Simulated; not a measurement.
Ellingham lines: oxide stability, oxygen pressures, gas ratios and reactions at interfaces: one step, computed by a small program. Command: `OMP_NUM_THREADS=1 python calculate.py 3017889 3017890 out.jsonl elling walk`. One thread of a shared host (Intel(R) Xeon(R) Processor @ 2.30GHz), about 0.01 s of CPU time with the checks.

dG = dH - T dS with constant dH and dS, pure solids at unit activity unless said otherwise, pressures in bar. The gas reaction is 2 H2 + O2 -> 2 H2O. Melting, changes of phase, lower oxides and carbides, which would bend or add lines, are left out.

Question. Free energies and dissociation pressures. dG = dH - T dS; metal and oxide coexist at log10 p(O2) = dG/(R T ln 10).

Inputs (values chosen for the exercise, modelled on WO2 (oxide 1) and SiO2 (oxide 2)): dH of oxide 1 = -581.9 kJ/mol O2; dS of oxide 1 = -167 J/(mol K); dH of oxide 2 = -901.4 kJ/mol O2; dS of oxide 2 = -178 J/(mol K); temperature T = 750 K.

Reactions per mole of O2: W + O2 -> oxide 1; Si + O2 -> oxide 2.

Constants: R = 8.314462618 J/(mol K).

Give: dG of oxide 1; dG of oxide 2; log10 p(O2) of oxide 1; log10 p(O2) of oxide 2.

Answer.

dG of oxide 1 = -456.65 kJ/mol O2

dG of oxide 2 = -767.9 kJ/mol O2

log10 p(O2) of oxide 1 = -31.80

log10 p(O2) of oxide 2 = -53.48

Oxide 2 lies lower, so its metal takes oxygen from the other oxide. Such pressures are far below any vacuum and are set only by buffers.
